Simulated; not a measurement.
# From one set of inputs to another, one input at a time

Model: photoconductance decay in a wafer: bulk and surface recombination modes, and iron detection by pair splitting. Computed by a small Python program. Command: `OMP_NUM_THREADS=1 python calculate.py 3112243 3112244 out.jsonl pcd ladder`. One thread of a shared host (Intel(R) Xeon(R) Processor @ 2.30GHz), about 0.04 s of CPU time with the checks.

Both faces of the wafer have the same S; injection is low and all coefficients are constant. x runs from -W/2 to W/2.

The inputs printed are set A. Inputs not listed in the table keep their values of set A, so the rows need not describe a real material.

Inputs (values chosen for the exercise, modelled on p-type silicon):
```
quantity,value,unit
thickness W,150,micrometre
diffusivity D,22.7,cm^2/s
bulk lifetime tau_b without iron,660,microsecond
surface recombination velocity S,430,cm/s
iron density [Fe],4.6e+10,1/cm^3
electron cross section of Fe_i,1.3e-14,cm^2
effective electron cross section of FeB,2.5e-16,cm^2
thermal velocity v_th,1.1e+07,cm/s
```

Method:
- Even modes cos(a x) obey b tan b = S W/(2 D) with b = a W/2, odd modes sin(a x) obey -b cot b = S W/(2 D); each decays at the rate 1/tau_b + D a^2.
- tau_eff is the decay time of the first mode. The surface time is 1/(D a^2) of that mode; shortcuts for it are W/(2 S), W^2/(pi^2 D) and their sum, whose error is sum/surface time - 1.
- Low-injection rates add: 1/tau = 1/tau_eff + v_th sigma [Fe], with sigma of FeB before and of Fe_i after the pairs are split; [Fe] = C (1/tau_after - 1/tau_before), C = 1/(v_th (sigma_i - sigma_FeB)); a 1 % change needs about [Fe] = 0.01 C/tau_eff. The value for FeB is an effective one that includes re-emission from its level.

Each row keeps all changes above it:
```
input moved,from,to,tau_eff (microsecond),surface time (microsecond),drop of the lifetime (%)
set A,-,-,17.78,18.28,10.271
thickness W (micrometre),150,775,96.54,113.08,38.092
diffusivity D (cm^2/s),22.7,20.1,98.77,116.16,38.626
surface recombination velocity S (cm/s),430,400,103.57,122.85,39.742
electron cross section of Fe_i (cm^2),1.3e-14,7.3e-15,103.57,122.85,26.723
iron density [Fe] (1/cm^3),4.6e+10,6.3e+11,103.57,122.85,81.097
bulk lifetime tau_b without iron (microsecond),660,2900,117.86,122.85,82.704
effective electron cross section of FeB (cm^2),2.5e-16,7.5e-16,117.86,122.85,76.838
```

tau_eff goes from 17.8 to 118, a factor 6.63 in all. The largest single move comes from thickness W (a factor 5.43). Surface time goes from 18.3 to 123, a factor 6.72 in all. The largest single move comes from thickness W (a factor 6.19). Drop of the lifetime goes from 10.3 to 76.8, a factor 7.48 in all. The largest single move comes from thickness W (a factor 3.71), and electron cross section of Fe_i works against it (a factor 0.672). The single moves hold for this order of the switches; the total does not depend on the order.

Extremes, crossings and ranges named in words are read from the listed rows.
